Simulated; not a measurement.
Inside a calculation. Model: low-temperature mobility of a two-dimensional electron gas with static screening. Computed by a small Python program that keeps every step. Command: `OMP_NUM_THREADS=1 python calculate.py 3030126 3030127 out.jsonl twodeg walk`. One thread of a shared host (Intel(R) Xeon(R) Processor @ 2.30GHz), about 0.01 s of CPU time with the checks. Intermediate numbers are printed to about 5 digits and carried at full precision; extremes and crossings named in words are read from the listed rows.

One subband is filled, the gas is degenerate and scatters at the Fermi circle; one permittivity serves on both sides of the interface. All formulas are in SI units, masses times m_0. Piezoelectric and polar phonons are left out, and n_s is taken as set by a gate, independent of N_i.

Inputs (values chosen for the exercise, modelled on a GaN heterojunction): in-plane mass m = 0.2 m_0; mass across the layer m_z = 0.2 m_0; permittivity eps = 9.51; valley degeneracy g_v = 1; sheet density n_s = 3.7e+11 1/cm^2; depletion charge N_d = 5.5e+10 1/cm^2; roughness height Delta = 0.76 nm; correlation length Lambda = 12 nm; remote charge density N_i = 2.1e+10 1/cm^2; distance d of the charges from the interface = 20 nm; density rho = 6150 kg/m^3; sound velocity v_l = 7770 m/s; deformation potential D_A = 9.1 eV; temperature T = 20 K.

Wave function: ideal sheet. Roughness spectrum: Gaussian.

Constants: m_0 = 9.1093837015e-31 kg; e = 1.602176634e-19 C; eps_0 = 8.8541878128e-12 F/m; hbar = 1.054571817e-34 J s; k_B = 1.380649e-23 J/K.

## Fermi circle, screening and layer thickness

k_F = sqrt(2 pi n_s/g_v); E_F = hbar^2 k_F^2/(2 m); q_TF = g_v m e^2/(2 pi eps eps_0 hbar^2); Fang-Howard parameter b = [12 m_z e^2 (N_d + 11 n_s/32)/(eps eps_0 hbar^2)]^(1/3), mean depth 3/b; effective field F = e (N_d + n_s/2)/(eps eps_0).

k_F = 0.15247 1/nm

E_F = 4.4287 meV

q_TF = 0.79484 1/nm

b = 0.47795 1/nm

mean depth = 6.2768 nm

effective field F = 0.045666 MV/cm

q_TF/(2 k_F) = 2.61: screening is strong for back-scattering. Caution: k_B T exceeds a quarter of E_F, so scattering at the Fermi circle alone and zero-temperature screening are rough.

## The integrands at a few angles

Form factors of a sheet of zero thickness: G(q) = 1, P(q) = exp(-q d). Dielectric function eps(q) = 1 + q_TF G(q)/q, with q = 2 k_F sin(theta/2). Roughness: <|U|^2> = (e F)^2 S(q), S = pi Delta^2 Lambda^2 exp(-q^2 Lambda^2/4). Remote charges: <|U|^2> = N_i [e^2 P(q)/(2 eps eps_0 q)]^2. The last two columns are (m/(pi hbar^3)) <|U|^2>/eps(q)^2.

Integrands (1e9/(s rad)):
```
theta (degrees)  q (1/nm)  G  eps(q)  roughness  remote charges
5                 0.01330  1  60.756      1.862      2.1699e+02
15                0.03980  1  20.969     14.858      7.0474e+01
30                0.07893  1  11.071     45.096      1.3447e+01
60                0.15247  1   6.213     77.591      6.0365e-01
90                0.21563  1   4.686     59.063      4.2422e-02
135               0.28173  1   3.821     27.196      2.6559e-03
180               0.30494  1   3.606     18.700      1.0056e-03
```

## Interface roughness

1/tau_t = (m/(pi hbar^3)) int_0^pi (1 - cos theta) <|U|^2>/eps(q)^2 dtheta; the quantum rate 1/tau_q drops the factor (1 - cos theta); 200 Gauss-Legendre points in s with theta = pi s^2, s from 0 to 1; mu = e tau_t/m.

tau_t, roughness = 8.8210 ps

tau_q, roughness = 7.6881 ps

roughness mobility = 77573 cm^2/(V s)

tau_t/tau_q, roughness = 1.1474

k_F Lambda = 1.83.

## Remote charges

The formulas are those given above.

tau_t, charges = 677.01 ps

tau_q, charges = 16.839 ps

remote-charge mobility = 5.9537e+06 cm^2/(V s)

tau_t/tau_q, charges = 40.204

With D = d = 20.0 nm, k_F D = 3.05 and q_TF D = 15.90. When both are large, only small angles survive the factor exp(-2 q D) and tau_t/tau_q tends to (2 k_F D)^2, here 37.2, close to the computed ratio.

## Acoustic phonons

Unscreened deformation potential in equipartition: 1/tau = m D_A^2 k_B T I/(rho v_l^2 hbar^3), I = int |psi|^4 dz = 3 b/16 for the Fang-Howard function (used for both wave-function options); mu = e tau/m. Bloch-Grueneisen temperature T_BG = 2 hbar v_l k_F/k_B.

acoustic mobility = 3.9959e+05 cm^2/(V s)

T_BG = 18.098 K

Caution: T is not well above T_BG, where phonon scattering freezes out faster than equipartition says; the acoustic mobility is a lower bound.

## All together

At the Fermi circle the rates add, so 1/mu is the sum; sheet resistance 1/(n_s e mu); mean free path hbar k_F mu/e; the quantum time adds the rates 1/tau_q, with the isotropic acoustic rate e/(m mu).

Mobilities:
```
process           mu (cm^2/(V s))  share of 1/mu (%)
roughness                   77573             82.839
remote charges         5.9537e+06             1.0793
acoustic phonons       3.9959e+05             16.082
```

mobility mu = 64261 cm^2/(V s)

sheet resistance = 262.51 ohm

mean free path = 644.91 nm

Dingle ratio tau_t/tau_q = 1.5452

The largest single share of 1/mu (83 %) belongs to roughness: the field presses the gas against the interface, and the rate goes as F^2. The Dingle ratio of 1.55 marks mostly large-angle scattering.

Checks made by the program: angular integral against adaptive quadrature (relative difference below 1e-10).
